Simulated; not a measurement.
Inside a calculation. Model: Monte Carlo simulation of one carrier in a uniform electric field. Computed by a small Python program that keeps every step. Command: `OMP_NUM_THREADS=1 python calculate.py 3014744 3014745 out.jsonl mcfl walk`. One thread of a shared host (Intel(R) Xeon(R) Processor @ 2.30GHz), about 3 s of CPU time with the checks. Intermediate numbers are printed to about 5 digits and carried at full precision; extremes and crossings named in words are read from the listed rows.

The force e F acts along +z. Flights end at the constant total rate Gamma; the part of Gamma that the real rates do not fill is self-scattering, which leaves k unchanged. One valley, no impurities and no intervalley scattering.

Inputs (values chosen for the exercise, modelled on InP): effective mass m = 0.081 m_0; non-parabolicity alpha = 0.83 1/eV; static permittivity eps_s = 12.5; high-frequency permittivity eps_inf = 9.6; density rho = 4810 kg/m^3; sound velocity v_l = 5230 m/s; acoustic deformation potential D_A = 6.6 eV; optical phonon energy hbar w = 42 meV; lattice temperature T = 300 K; electric field F = 0.98 kV/cm; energy E_max up to which Gamma must cover the rates = 0.4 eV; seed of the random numbers = 34503.

Crystal: polar. Band: Kane.

starting wave vector (1/nm): [-0.15, 0.024, -0.034]

Constants: k_B = 1.380649e-23 J/K; e = 1.602176634e-19 C; hbar = 1.054571817e-34 J s; m_0 = 9.1093837015e-31 kg; hbar = 6.582119569e-16 eV s; eps_0 = 8.8541878128e-12 F/m; k_B = 8.617333262e-05 eV/K.

## Total rate Gamma

Kane band: hbar^2 k^2/(2 m) = E (1 + alpha E), speed v = hbar k/(m (1 + 2 alpha E)), states per spin, volume and energy g(E) = m k (1 + 2 alpha E)/(2 pi^2 hbar^2); overlap factors are set to 1. Masses are multiplied by m_0 and all formulas are in SI units. Phonon occupation N_q = 1/(exp(hbar w/(k_B T)) - 1). Acoustic deformation potential (elastic, equipartition, absorption and emission together): 1/tau = 2 pi k_B T D_A^2 g(E)/(hbar rho v_l^2). Polar optical, unscreened: W = e^2 w (1/eps_inf - 1/eps_s) m (1 + 2 alpha E') ln|(k + k')/(k - k')| / (4 pi eps_0 hbar^2 k), times N_q for absorption (E' = E + hbar w) and N_q + 1 for emission (E' = E - hbar w > 0), with alpha = 0 for a parabolic band; mean cosine of the angle <cos> = (k^2 + k'^2)/(2 k k') - 1/ln|(k + k')/(k - k')|. Gamma is 1.05 times the largest total rate on the grid E = (j + 1/2) E_max/400, j = 0..399.

largest total rate = 19.354 1e12/s

energy of the largest rate = 399.5 meV

Gamma = 20.321 1e12/s

## Flight 1

Random numbers (0.02 to 0.98, from up to 60 sets tried for early real events), one row a flight, columns r1, r2, r3, r4:
$$\begin{pmatrix}
0.4892 & 0.1722 & 0.6846 & 0.1092 \\
0.9355 & 0.5640 & 0.3170 & 0.8625 \\
0.3269 & 0.1244 & 0.3504 & 0.1027 \\
0.2402 & 0.7443 & 0.3291 & 0.3416 \\
0.5956 & 0.2536 & 0.2615 & 0.9652 \\
0.0929 & 0.0965 & 0.4194 & 0.6207 \\
0.0540 & 0.9375 & 0.8842 & 0.9360
\end{pmatrix}$$

Flight: t = -ln(r1)/Gamma; k_z grows by e F t/hbar; E follows from the band; dz = (E_end - E_start)/(e F). Use row 1 of the random numbers.

flight time t = 35.184 fs

k at the end of the flight (1/nm): [-0.15000, 0.02400, -0.02876]

energy at the end = 11.140 meV

displacement dz = -1.5492 nm

## Scattering event 1

Choice: with cumulative rates in the order acoustic, absorption, emission, the process is the first whose sum exceeds r2 Gamma; if none, self-scattering. Final state: E' = E, E + hbar w or E - hbar w gives k'. Isotropic processes: cos(theta) = 1 - 2 r3 from the z axis, phi = 2 pi r4, k' (sin theta cos phi, sin theta sin phi, cos theta). Polar processes: cos(b) = [1 + xi - (1 + 2 xi)^r3]/xi, xi = 2 k k'/(k - k')^2, b from the old direction n; new direction cos b n + sin b (cos phi e1 + sin phi e2), e1 = (z x n)/|z x n|, e2 = n x e1.

cumulative rates (1e12/s): acoustic 0.1110, absorption 4.0634, emission 4.0634

r2 Gamma = 3.4993 1e12/s

Process chosen: absorption

k after event 1, the start of the next flight (1/nm): [-0.10470, -0.25172, 0.20889]

## Flight 2

Use row 2 of the random numbers.

flight time t = 3.2810 fs

k at the end of the flight (1/nm): [-0.10470, -0.25172, 0.20937]

energy at the end = 53.229 meV

displacement dz = 0.90112 nm

## Scattering event 2

The formulas are those given above.

cumulative rates (1e12/s): acoustic 0.264, absorption 3.933, emission 12.411

r2 Gamma = 11.461 1e12/s

Process chosen: emission

k after event 2, the start of the next flight (1/nm): [0.01188, -0.15475, 0.00229]

## All printed flights

Drift estimate: sum dz / sum t.

Flights:
```
flight  t (fs)  E at the end (meV)  dz (nm)          process  k_x (1/nm)  k_y (1/nm)  k_z (1/nm)
1        35.18              11.140   -1.549       absorption    -0.10470    -0.25172     0.20889
2         3.28              53.229    0.901         emission     0.01188    -0.15475     0.00229
3        55.02              11.277    0.493       absorption     0.21911    -0.20510     0.16794
4        70.19              54.839   15.940  self-scattering     0.21911    -0.20510     0.17839
5        25.50              55.429    6.019         emission     0.16140    -0.01389     0.05125
6       116.93              14.389    9.794       absorption     0.25819    -0.22497    -0.09065
7       143.63              54.916  -15.026  self-scattering     0.25819    -0.22497    -0.06927
```

drift estimate from these flights = 36849 m/s

2 of the 7 flights end in self-scattering. So few flights say little about the drift velocity: the estimate is noise at this length.

## Low-field mobility from the linear Boltzmann equation

On the grid E_j = (j + 1/2) hbar w/12 up to 20 k_B T + 2 hbar w, solve (sum of rates) l(E) = v(E) + W_abs <cos> l(E + hbar w) + W_em <cos> l(E - hbar w); mu_0 = e sum g v l exp(-E/k_B T)/(3 k_B T sum g exp(-E/k_B T)).

low-field mobility mu_0 = 4176.2 cm^2/(V s)

## Long runs: velocity against field

Each row: 250 carriers from a thermal start, 1600 flights each, the first half discarded, random numbers not printed; the error is the standard error over ten groups; the mean energy is taken at the ends of flights, which sample time evenly. Fields at which more than 0.02 % of the events exceed Gamma are left out.

Monte Carlo results:
```
F (kV/cm)  drift velocity (1e5 m/s)  error (1e5 m/s)  mu_0 F (1e5 m/s)  mean energy (meV)  real events (%)
0.24                         0.0802            0.022            0.1002               41.5             38.3
0.49                         0.1920            0.019            0.2046               41.0             38.4
0.98                         0.3750            0.017            0.4093               41.7             38.7
2.00                         0.7170            0.019            0.8352               43.7             39.9
3.90                         1.2400            0.015            1.6287               50.2             43.7
```

At the lowest field the drift velocity is 0.80 +/- 0.22 of the ohmic value mu_0 F, at the highest 0.76 +/- 0.01. The mean energy goes from 42 to 50 meV against the parabolic-band thermal value 3 k_B T/2 = 39 meV: the carriers heat, more of them reach the emission threshold, where they lose momentum, and the curve bends below the ohmic line. Only 38 to 44 % of the events are real; the rest is the price of a constant Gamma.

Checks made by the program: energy gained in the printed flights against e F dz (relative difference 5e-09).
